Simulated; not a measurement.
Inside a calculation. Model: heavy doping: band filling, gap narrowing, band tails and the effective intrinsic density. Computed by a small Python program that keeps every step. Command: `OMP_NUM_THREADS=1 python calculate.py 3017022 3017023 out.jsonl gapnarrow walk`. One thread of a shared host (Intel(R) Xeon(R) Processor @ 2.30GHz), about 0.03 s of CPU time with the checks. Intermediate numbers are printed to about 7 digits and carried at full precision; extremes and crossings named in words are read from the listed rows.

An n-type crystal above its Mott density, with all dopants ionised: n = N_D - N_A, ionised centres N_I = N_D + N_A. Valleys are taken as spherical with mass m_e.

Inputs (values chosen for the exercise, modelled on 4H-SiC):
```
quantity,value,unit
gap E_g,3.18,eV
electron mass m_e,0.387,m_0
valleys M_c,3,-
hole mass m_h,2.01,m_0
dielectric constant eps,9.54,-
donor density N_D,1.2e+20,cm^-3
compensation ratio N_A/N_D,0.1,-
temperature T,150,K
```

Conduction band: parabolic.

Constants: a_0 = 0.529177210903 angstrom; Ry = 13.605693123 eV; k_B = 8.617333262e-05 eV/K; hbar^2/(2 m_0) = 3.80998212 eV angstrom^2; e = 1.602176634e-19 C; eps_0 = 8.8541878128e-12 F/m; e^2/(4 pi eps_0) = 14.39964548 eV angstrom.

## Scales

n = N_D (1 - ratio); Ry* = Ry m_e/eps^2, a* = a_0 eps/m_e; r_s = (3/(4 pi n))^(1/3)/a*; k_F = (3 pi^2 n/M_c)^(1/3); Mott density (0.26/a*)^3.

n = 1.08e+20 cm^-3

Ry* = 57.85420 meV

a* = 13.04483 angstrom

r_s = 0.9985979

k_F = 0.1021507 1/angstrom

Mott density = 7.917798e+18 cm^-3

## Band filling

n = M_c (1/(2 pi^2)) (m_e/(hbar^2/2m_0))^(3/2) int sqrt(E) f dE, f = 1/(1 + exp((E - E_F)/k_B T)); trapezoid rule in t = sqrt(E/k_B T), step 0.02 up to 12; E_F by bisection from the band edge. At T = 0, E_F = (hbar^2/2m_0) k_F^2/m_e; dn/dE_F uses f (1 - f)/k_B T in place of f.

E_F above the band edge = 101.3549 meV

E_F at T = 0 = 102.7293 meV

E_F/k_B T = 7.841164

dn/dE_F = 1.554879e+21 cm^-3/eV

## Screening, narrowing and potential fluctuations

Screening: q^2 = (e/(eps eps_0)) dn/dE_F. Exchange lowers the conduction band by (1/pi) k_F e^2/(4 pi eps_0 eps) (T = 0 Hartree-Fock at k_F, taken as a rigid shift). Screening raises the valence band by (q/2) e^2/(4 pi eps_0 eps) (static Coulomb hole). The narrowing is the sum; electron correlation and carrier-ion shifts are left out. Root-mean-square potential of randomly placed ions: V_rms = (e^2/(4 pi eps_0 eps)) sqrt(2 pi N_I/q).

screening length 1/q = 5.822977 angstrom

exchange term = 49.07889 meV

Coulomb-hole term = 129.6070 meV

gap narrowing = 178.6859 meV

V_rms = 104.8945 meV

V_rms is 1.03 of the larger of E_F and k_B T, so band tails matter. Caution: V_rms exceeds both E_F and k_B T, so band tails reshape the edge. Caution: the screening length is well below a*, where static Thomas-Fermi screening overstates the Coulomb hole.

## What optics and devices see

n p/n_i^2 = exp(narrowing/k_B T) x (n/N) exp(-E_F/k_B T), N being the limit of n exp(-E_F/k_B T) far below the edge (taken at E_F = -12 k_B T); apparent narrowing = k_B T ln(n p/n_i^2).

apparent narrowing = 113.8418 meV

log10(n p/n_i^2) = 3.824916

Degeneracy takes back 64.8 meV of the 178.7 meV of narrowing, and the minority density stays above its ideal value n_i^2/n.

## Filling against narrowing

The compensation ratio is held.

Against carrier density (energies in meV):
```
n (cm^-3),E_F,narrowing,apparent narrowing,V_rms
1.10e+19,14.6505,99.2046,91.5389,43.6349
2.20e+19,30.9506,122.1635,107.1574,55.8031
4.30e+19,52.8729,144.9848,116.7188,72.2133
7.60e+19,79.5043,165.3038,117.7681,90.8252
1.10e+20,102.6370,179.4080,113.5191,105.6898
1.70e+20,138.0072,197.3472,101.7149,126.5083
2.70e+20,188.4976,218.3725,78.2297,153.2693
4.30e+20,257.5275,241.9391,38.7816,185.9803
```

Narrowing grows with exponent 0.22 between the last rows (exchange goes as n^(1/3), the Coulomb hole as n^(1/6) in a degenerate parabolic band) and E_F with 0.67 (2/3 for a parabolic band at T = 0). The apparent narrowing peaks at 117.8 meV near 7.6e19 cm^-3 and then falls, as E_F grows faster than the narrowing. In rows with E_F below 2 k_B T the T = 0 exchange term is overstated. Where V_rms is above half of E_F, band tails blur the edge by more than small net shifts.

Checks made by the program: E_F at low temperature against the T = 0 value (relative difference 2e-04).
